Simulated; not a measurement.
k.p theory built from an empirical-pseudopotential calculation at Gamma: sweeps and comparisons. A value that a table varies takes the place of the one given here.

Empirical pseudopotential on the fcc lattice, atoms at +/- tau, tau = a (1,1,1)/8, no spin-orbit coupling. H(G,G') = c (2 pi/a)^2 |k + G|^2 delta + VS(q) cos(q.tau) + i VA(q) sin(q.tau), q = G - G', c = hbar^2/2m0; k and G in units of 2 pi/a; VS at |q|^2 = 3, 8, 11 and VA at 3, 4, 11, in rydberg, zero elsewhere. The basis is fixed: all 59 G with |G|^2 up to Gcut. Energies are counted from the fourth level at Gamma.

k.p in the lowest n states at Gamma: H_nm = (E_n + c k^2) delta + 2 c k.<n|G|m>, k in 1/angstrom; with all states of the basis it is exact.

Empirical pseudopotential on the fcc lattice, atoms at +/- tau, tau = a (1,1,1)/8, no spin-orbit coupling. H(G,G') = c (2 pi/a)^2 |k + G|^2 delta + VS(q) cos(q.tau) + i VA(q) sin(q.tau), q = G - G', c = hbar^2/2m0; k and G in units of 2 pi/a; VS at |q|^2 = 3, 8, 11 and VA at 3, 4, 11, in rydberg, zero elsewhere. The basis holds all G with |G|^2 up to a cut-off. Energies are counted from the fourth level at Gamma.

For a multiplet A of d_A states, W(B) = (4 c/(3 d_A)) sum over n in A, m in B and i = x, y, z of |<n|G_i|m>|^2 (G in 1/angstrom, <n|G_i|m> = sum_G c_n(G)* G_i c_m(G)); the mean inverse mass of A is 1 + sum_B W(B)/(E_A - E_B). Multiplets with W = 0 are left out.

Valence parameters: D(u) = c + 4 c^2 sum_m <n|u.G|m><m|u.G|n'>/(0 - E_m) on the valence triplet, in units of c, has eigenvalues L, M, M along [100] and (L + 2M + 2N)/3, (L + 2M - N)/3 twice along [111]; g1 = -(L + 2M)/3, g2 = -(L - M)/6, g3 = -N/6.

Constants: hbar^2/2m0 = 3.80998211 eV angstrom^2; Ry = 13.60569312 eV.

Values chosen for the exercise (near those of GaAs; the results hold for these values, not for the real material): a = 5.656 angstrom (lattice constant); VS = (-0.236, 0.011, 0.059) Ry (symmetric form factors); VA = (0.071, 0.048, 0.009) Ry (antisymmetric form factors); Gcut = 12 (2 pi/a)^2 (largest |G|^2 of the fixed basis); VS3 = -0.236 Ry; VS8 = 0.011 Ry; VS11 = 0.059 Ry; VA3 = 0.071 Ry; VA4 = 0.048 Ry; VA11 = 0.009 Ry.

## How many bands a k.p model needs: band 5 from Gamma to X

Band 5 (counted from below) at k = f (1, 0, 0) 2 pi/a; n ends on whole multiplets.

Energies (eV):

| f | n = 8 | n = 15 | n = 27 | n = 59 (exact) |
|---|---|---|---|---|
| 0.000 | 1.440 | 1.440 | 1.440 | 1.440 |
| 0.125 | 2.159 | 2.123 | 2.122 | 2.121 |
| 0.250 | 3.453 | 3.193 | 3.187 | 3.186 |
| 0.375 | 4.958 | 3.148 | 3.126 | 3.123 |
| 0.500 | 5.772 | 2.673 | 2.633 | 2.627 |
| 0.625 | 6.497 | 2.324 | 2.259 | 2.250 |
| 0.750 | 7.382 | 2.129 | 2.030 | 2.017 |
| 0.875 | 8.426 | 2.100 | 1.953 | 1.936 |
| 1.000 | 9.629 | 2.160 | 1.992 | 1.955 |

With n = 8 the band stays within 0.05 eV of the exact one up to f = 0.125 (error at X: +7.674 eV). With n = 15 the band stays within 0.05 eV of the exact one up to f = 0.500 (error at X: +0.205 eV). With n = 27 the band stays within 0.05 eV of the exact one over the whole line (error at X: +0.037 eV). A smaller basis can only raise a level. The exact band has its minimum on these points at f = 0.000; n = 8 puts it at f = 0.000.

## Convergence with the plane-wave basis

E_s is the lowest empty singlet, Ep its W to the valence triplet, m its mass.

Results:

| cut-off | plane waves | E_s (eV) | Ep (eV) | m (m0) | g1 | g2 | g3 |
|---|---|---|---|---|---|---|---|
| 8 | 27 | 1.372 | 17.90 | 0.0715 | 5.90 | 1.84 | 2.56 |
| 11 | 51 | 1.399 | 18.24 | 0.0715 | 5.87 | 1.92 | 2.50 |
| 12 | 59 | 1.440 | 18.24 | 0.0735 | 5.82 | 1.83 | 2.46 |
| 16 | 65 | 1.439 | 18.26 | 0.0733 | 5.84 | 1.84 | 2.46 |
| 19 | 89 | 1.438 | 18.26 | 0.0733 | 5.84 | 1.84 | 2.46 |
| 20 | 113 | 1.441 | 18.25 | 0.0735 | 5.83 | 1.83 | 2.46 |
| 24 | 137 | 1.442 | 18.25 | 0.0735 | 5.83 | 1.83 | 2.46 |

Against the last row, E_s errs most, by -0.070 eV, at cut-off 8, and by -0.001 eV in the last row but one. Ep varies by 1.9 % over the table and m by 2.8 %: the mass, near E_s/Ep, inherits the errors of both. Local form factors fix the converged values only roughly. The gap is a difference of two levels, so it need not converge steadily, and here it does not.

## What each form factor does (empirical-pseudopotential levels)

Lowest empty singlet and triplet at Gamma and the valence width there (fixed basis); lowest empty level at X = (1,0,0) and L = (1/2,1/2,1/2) from the valence top, these levels and that top with all |k + G|^2 up to 21. Singlet and triplet count orbital degeneracy. VS3 is VS at |q|^2 = 3, and so on. The row for a keeps the form factors fixed, so it is no model of a real expansion, which changes them too. Each row changes one parameter from the base and keeps the others.

Results:

| case | singlet (eV) | triplet (eV) | X (eV) | L (eV) | width (eV) |
|---|---|---|---|---|---|
| base | 1.440 | 4.487 | 1.933 | 1.721 | 12.201 |
| a = 5.713 angstrom | 1.481 | 4.511 | 2.066 | 1.806 | 11.937 |
| VS3 = -0.226 Ry | 1.458 | 4.354 | 1.679 | 1.615 | 12.211 |
| VS8 = 0.021 Ry | 1.890 | 4.404 | 1.959 | 1.926 | 12.061 |
| VS11 = 0.069 Ry | 1.940 | 4.658 | 2.180 | 2.049 | 12.000 |
| VA3 = 0.081 Ry | 1.535 | 4.602 | 2.131 | 1.808 | 12.232 |
| VA4 = 0.058 Ry | 1.457 | 4.674 | 1.925 | 1.887 | 12.235 |
| VA11 = 0.019 Ry | 1.208 | 4.477 | 1.805 | 1.640 | 12.290 |

The largest shifts from the base row, up to three for each result and ties (the steps differ in size, so this ranks the rows, not the parameters). singlet (eV): VS11 +0.500, VS8 +0.450, VA11 -0.232. triplet (eV): VA4 +0.187, VS11 +0.171, VS3 -0.133. X (eV): VS3 -0.254, VS11 +0.248, VA3 +0.199. L (eV): VS11 +0.328, VS8 +0.205, VA4 +0.166. width (eV): a -0.264, VS11 -0.201, VS8 -0.140.

Run: a small program, `OMP_NUM_THREADS=1 python calculate.py 1080323 1080324 out.jsonl`; Intel(R) Xeon(R) Processor @ 2.30GHz, one thread, shared host; about 0.3 s of CPU time with all checks.
